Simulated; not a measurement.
Interface traps by the conductance method, a continuum of levels: one step of the calculation.

MOS capacitor on an n-type substrate; psi is the band bending, negative in depletion; only majority carriers are counted. The traps exchange electrons with the conduction band; their admittance lies in parallel with Cd, and that pair in series with Cox and Rs. w = 2 pi f.

Problem. What the bridge reads. Z = Rs + 1/(i w Cox) + 1/(Gp + i w Cp); the bridge reads 1/Z = Gm + i w Cm.

Parameters, values chosen for the exercise: series resistance times area Rs = 0 ohm cm^2; signal frequency f = 11000 Hz.

Cox = 1015.6274 nF/cm^2
Gp/w = 23.559305 nF/cm^2
Cp = 178.64690 nF/cm^2

Give: Cm; Gm/w.

Solution.

Cm = 152.3 nF/cm^2
Gm/w = 17.03 nF/cm^2

A small program, about 0.02 s, one thread, Intel Xeon 2.30GHz (shared host): `OMP_NUM_THREADS=1 python calculate.py 2030131 2030132 out.jsonl`
